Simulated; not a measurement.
# From one set of inputs to another, one input at a time

Model: photoconductance decay in a wafer: bulk and surface recombination modes, and iron detection by pair splitting. Computed by a small Python program. Command: `OMP_NUM_THREADS=1 python calculate.py 3114065 3114066 out.jsonl pcd ladder`. One thread of a shared host (Intel(R) Xeon(R) Processor @ 2.30GHz), about 0.04 s of CPU time with the checks.

Both faces of the wafer have the same S; injection is low and all coefficients are constant. x runs from -W/2 to W/2.

The inputs printed are set A. Inputs not listed in the table keep their values of set A, so the rows need not describe a real material.

Inputs (values chosen for the exercise, modelled on p-type silicon):
```
quantity                                   value         unit
thickness W                                  150   micrometre
diffusivity D                               30.9       cm^2/s
bulk lifetime tau_b without iron              39  microsecond
surface recombination velocity S            6500         cm/s
iron density [Fe]                        1.1e+11       1/cm^3
electron cross section of Fe_i           7.8e-15         cm^2
effective electron cross section of FeB  4.8e-16         cm^2
thermal velocity v_th                    1.1e+07         cm/s
```

Method:
- Even modes cos(a x) obey b tan b = S W/(2 D) with b = a W/2, odd modes sin(a x) obey -b cot b = S W/(2 D); each decays at the rate 1/tau_b + D a^2.
- tau_eff is the decay time of the first mode. The surface time is 1/(D a^2) of that mode; shortcuts for it are W/(2 S), W^2/(pi^2 D) and their sum, whose error is sum/surface time - 1.
- Low-injection rates add: 1/tau = 1/tau_eff + v_th sigma [Fe], with sigma of FeB before and of Fe_i after the pairs are split; [Fe] = C (1/tau_after - 1/tau_before), C = 1/(v_th (sigma_i - sigma_FeB)); a 1 % change needs about [Fe] = 0.01 C/tau_eff. The value for FeB is an effective one that includes re-emission from its level.

Each row keeps all changes above it:
```
input moved                                        from       to  tau_eff (microsecond)  surface time (microsecond)  lifetime after splitting (microsecond)
set A                                                 -        -                  1.726                       1.806                                   1.698
electron cross section of Fe_i (cm^2)           7.8e-15  8.9e-15                  1.726                       1.806                                   1.694
effective electron cross section of FeB (cm^2)  4.8e-16  8.2e-16                  1.726                       1.806                                   1.694
diffusivity D (cm^2/s)                             30.9     23.6                  1.919                       2.019                                   1.881
thickness W (micrometre)                            150      525                 10.983                      15.289                                   9.822
bulk lifetime tau_b without iron (microsecond)       39      330                 14.612                      15.289                                  12.625
iron density [Fe] (1/cm^3)                      1.1e+11  7.7e+11                 14.612                      15.289                                   6.953
surface recombination velocity S (cm/s)            6500    28000                 12.141                      12.605                                   6.339
```

Where does the difference come from?

tau_eff goes from 1.73 to 12.1, a factor 7.03 in all. The largest single move comes from thickness W (a factor 5.72), and surface recombination velocity S works against it (a factor 0.831). Surface time goes from 1.81 to 12.6, a factor 6.98 in all. The largest single move comes from thickness W (a factor 7.57). Lifetime after splitting goes from 1.70 to 6.34, a factor 3.73 in all. The largest single move comes from thickness W (a factor 5.22), and iron density [Fe] works against it (a factor 0.551). The single moves hold for this order of the switches; the total does not depend on the order.

Extremes, crossings and ranges named in words are read from the listed rows.
